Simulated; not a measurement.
# From Si/Cl in equilibrium back to source per H2 in the feed y_s

Model: gas equilibrium in the Si-H-Cl system over solid silicon: deposition, etching and selectivity. Computed by a small Python program. Command: `OMP_NUM_THREADS=1 python calculate.py 3025298 3025299 out.jsonl sicl inv`. One thread of a shared host (Intel(R) Xeon(R) Processor @ 2.30GHz), about 0.4 s of CPU time with the checks.

Ideal gas over pure silicon; species H2, HCl, SiCl4, SiHCl3, SiH2Cl2, SiCl2; Cl2 and SiH4 are negligible. Pressures in bar.

Inputs (values chosen for the exercise, modelled on the Si-H-Cl system):
```
quantity                     value  unit
temperature T                 1400     K
pressure p                     0.1   bar
HCl per H2 in the feed y_h  0.0034     -
start: log10 p(HCl)/bar         -2     -
largest number of steps         60     -
```

Silicon source: SiHCl3.

dH of formation from Si, H2, Cl2 (kJ/mol): HCl -94.27, SiCl4 -660.3, SiHCl3 -500.6, SiH2Cl2 -326.3, SiCl2 -171

dS of formation (J/(mol K)): HCl 6.08, SiCl4 -126, SiHCl3 -101, SiH2Cl2 -91.5, SiCl2 36.7

Constants: R = 8.314462618 J/(mol K).

Method:
- Per H2: Cl = 3 y_s + y_h, H = 2 + 1 y_s + y_h, Si = y_s. Cl/H is conserved; Si/Cl is not.
- K_i = exp[-(dH_i - T dS_i)/(R T)]. Eliminating Cl2 with HCl, a species SiH_a Cl_c has p = K_i K_HCl^(-c) p(HCl)^c p(H2)^((a - c)/2) =: Q_i p(HCl)^c p(H2)^((a - c)/2).
- Two unknowns: for a trial p(HCl), p(H2) follows from the sum of pressures = p; the residual is r = log10[(sum c p)/(2 p(H2) + sum a p)] - log10(Cl/H), the sums running over all species with c chlorine and a hydrogen atoms, HCl included.
- Newton steps in log10 p(HCl) with a backward difference of 1e-6; where no p(H2) fits (a dash) the trial is lowered by 0.5 and later steps stay below it, by halving; the larger root for p(H2) is taken; stop at |r| < 1e-10.
- (Si/Cl) in equilibrium = sum of silicon species/(sum c p). Yield = 1 - (Si/Cl)eq/(Si/Cl)feed: positive for deposition, negative for etching. The feed is at the boundary when y_s/(Cl per H2) equals the equilibrium ratio.

Question. A run gave the result below. Find the source per H2 in the feed y_s, known to lie between 0.012 and 0.026.

Si/Cl in equilibrium = 0.1305467

Answer.

Each step takes the trial c = (a f_b - b f_a)/(f_b - f_a), f being the result less the target and a, b, c the logarithms of the listed values; c replaces end b, the old b replaces a if the sign of f changed, and otherwise f_a is halved.

Scan of the range:
```
source per H2 in the feed y_s  Si/Cl in equilibrium
0.0120                                     0.108895
0.0137                                     0.117800
0.0155                                     0.126472
0.0177                                     0.136151
0.0201                                     0.145713
0.0229                                     0.155746
0.0260                                     0.165661
```

False position (Illinois rule, in the logarithm of the input) inside the bracket:
```
step      end a      end b      trial  Si/Cl in equilibrium
1     0.0155000  0.0177000  0.0163906              0.130505
2     0.0177000  0.0163906  0.0163999              0.130546
3     0.0177000  0.0163999  0.0164001              0.130547
4     0.0163999  0.0164001  0.0164000              0.130547
```

Si/Cl in equilibrium rises at every point of a 13-point scan of the range (every second point is shown), so one value fits; it is bracketed by 0.0155 and 0.0177. Answer: source per H2 in the feed y_s = 0.01640.
